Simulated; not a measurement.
From one set of inputs to another, one input at a time: MOS capacitor with interface traps: C-V stretch-out, conductance peak and subthreshold swing. Computed by a small Python program. Command: `OMP_NUM_THREADS=1 python calculate.py 3015191 3015192 out.jsonl mostraps ladder`. One thread of a shared host (Intel(R) Xeon(R) Processor @ 2.30GHz), about 0.02 s of CPU time with the checks.

Energies at the interface are counted from the valence band. psi > 0 means bending towards depletion, so the surface potential is +psi. Boltzmann statistics, full ionisation, no quantum confinement. Traps are neutral when filled up to E_n, with a sharp (zero-temperature) occupation.

The inputs printed are set A. Set A is modelled on silicon, with an insulator like SiO2; the values taken over come from a set modelled on germanium, with an insulator like HfO2. Inputs not listed in the table keep their values of set A, so the rows need not describe a real material.

Inputs (values chosen for the exercise, modelled on silicon, with an insulator like SiO2):
```
quantity                               value         unit
gap E_g                                 1.13           eV
electron mass m_e                      0.335          m_0
valleys M_c                                6            -
hole mass m_h                          0.835          m_0
dielectric constant eps_s               11.3            -
doping N                               1e+15        cm^-3
insulator constant eps_ox               3.86            -
insulator thickness t_ox                 3.4           nm
work-function difference phi_ms        -0.51            V
fixed charge N_f                    -1.2e+10        cm^-2
trap density D_0                     4.5e+11  cm^-2 eV^-1
neutrality level E_n                   0.788           eV
capture cross-section sigma            1e-17         cm^2
band bending towards depletion psi      0.43            V
temperature T                            200            K
edge density D_1                     3.6e+12  cm^-2 eV^-1
tail width w                            0.11           eV
```

Substrate: p-type. Trap spectrum: U-shaped.

Constants: m_0 = 9.1093837015e-31 kg; k_B = 1.380649e-23 J/K; h = 6.62607015e-34 J s; k_B = 8.617333262e-05 eV/K; eps_0 = 8.8541878128e-12 F/m; e = 1.602176634e-19 C.

Method:
- N_c = 2 M_c (2 pi m_e k_B T/h^2)^(3/2) and N_v = 2 (2 pi m_h k_B T/h^2)^(3/2), masses in units of m_0.
- n_i = sqrt(N_c N_v) exp(-E_g/2 k_B T); E_F = k_B T ln(N_v/N); phi_B = (k_B T/e) ln(N/n_i); L_D = sqrt(eps_s eps_0 k_B T/(e^2 N)); C_ox = eps_ox eps_0/t_ox.
- With u = psi/k_B T and r = (n_i/N)^2: F = sqrt(exp(-u) + u - 1 + r (exp(u) - u - 1)); Q_s = -sign(u) sqrt(2) eps_s eps_0 (k_B T/e) F/L_D; C_s = (eps_s eps_0/(sqrt(2) L_D)) |1 - exp(-u) + r (exp(u) - 1)|/F; at high frequency, below strong inversion, the terms in r are dropped.
- D(E) = D_0 + D_1 [exp(-E/w) + exp(-(E_g - E)/w)].
- E_F at the interface is E_s = E_F + psi; Q_it = -e int from E_n to E_s of D(E) dE; C_it = e D(E_s) (per volt); V_G = phi_ms + psi - (Q_s + Q_it + e N_f)/C_ox.
- C_LF = [1/C_ox + 1/(C_s + C_it)]^-1; C_HF = [1/C_ox + 1/C_s(HF)]^-1; high-low estimate D = [(1/C_LF - 1/C_ox)^-1 - (1/C_HF - 1/C_ox)^-1]/e; stretch-out |dV_G/d psi| = 1 + (C_s + C_it)/C_ox; swing factor at this bending (the subthreshold swing when psi lies between phi_B and 2 phi_B) S = ln(10) (k_B T/e)(1 + (C_s(HF) + C_it)/C_ox).
- v = sqrt(3 k_B T/m) with the majority mass; surface density n_s = N exp(-psi/k_B T); tau = 1/(sigma v n_s); for a continuum of levels G_p/omega = C_it ln(1 + omega^2 tau^2)/(2 omega tau), which peaks at omega tau = 1.98, the frequency 1.98/(2 pi tau); potential fluctuations are left out.

Each row keeps all changes above it:
```
input moved                             from       to  C_LF (microF/cm^2)  peak frequency (Hz)  peak of G_p/omega (microF/cm^2)
set A                                      -        -              0.0851            4.803e-07                          0.03181
insulator constant eps_ox               3.86     20.9              0.0914            4.803e-07                          0.03181
trap density D_0 (cm^-2 eV^-1)       4.5e+11  5.5e+11              0.1069            4.803e-07                          0.03825
temperature T (K)                        200      300              0.1111            2.406e-03                          0.03997
capture cross-section sigma (cm^2)     1e-17    6e-16              0.1111            1.444e-01                          0.03997
insulator thickness t_ox (nm)            3.4      3.1              0.1113            1.444e-01                          0.03997
doping N (cm^-3)                       1e+15  3.3e+15              0.1204            4.765e-01                          0.03913
fixed charge N_f (cm^-2)            -1.2e+10    5e+11              0.1204            4.765e-01                          0.03913
```

C_LF goes from 0.0851 to 0.120, a factor 1.41 in all. The largest single move comes from trap density D_0 (a factor 1.17). Peak frequency goes from 4.80e-7 to 0.476, a factor 992000 in all. The largest single move comes from temperature T (a factor 5010). Peak of G_p/omega goes from 0.0318 to 0.0391, a factor 1.23 in all. The largest single move comes from trap density D_0 (a factor 1.20), and doping N works against it (a factor 0.9789). The single moves hold for this order of the switches; the total does not depend on the order.

Caution (rows set A, insulator constant eps_ox, trap density D_0): traps deeper than about 24 k_B T and minority carriers reach equilibrium slowly or not at all, so the charges here are limits for very slow sweeps. Caution (all rows): near and beyond midgap the traps also exchange with the minority band, so this majority-carrier time constant and peak do not apply.

Extremes, crossings and ranges named in words are read from the listed rows.
